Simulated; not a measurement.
Competing polymorphs of an oxide film: bulk, surface, grain-boundary, dopant and field terms: one step, computed by a small program. Command: `OMP_NUM_THREADS=1 python calculate.py 3003751 3003752 out.jsonl polymorph walk`. One thread of a shared host (Intel(R) Xeon(R) Processor @ 2.30GHz), about 0.01 s of CPU time with the checks.

Phases: monoclinic m (reference), polar orthorhombic o, tetragonal t. Free energies per formula unit (f.u.); 1 J/m^2 x angstrom^3/nm = 6.241509 meV.

Problem. Crossing points. With G = b + gamma Omega A (b the bulk free energy per formula unit, A the area per volume), two phases i, j cross at A_ij = (b_j - b_i)/(Omega (gamma_i - gamma_j)); o has a window only if A_mo < A_ot.

Inputs (values chosen for the exercise, of the order of those of hafnia and zirconia):
```
quantity                       value        unit
surface energy of m             3.01       J/m^2
surface energy of o              2.4       J/m^2
surface energy of t             2.26       J/m^2
volume per formula unit Omega   33.1  angstrom^3
temperature T                    300           K
```

b (meV/f.u.): m 0.00, o 66.18, t 106.70

Give: A_mo; A_ot; A_mt.

Solution.

A_mo = 0.5251 1/nm

A_ot = 1.401 1/nm

A_mt = 0.6886 1/nm

o is lowest for A between 0.525 and 1.401 1/nm, m below and t above.
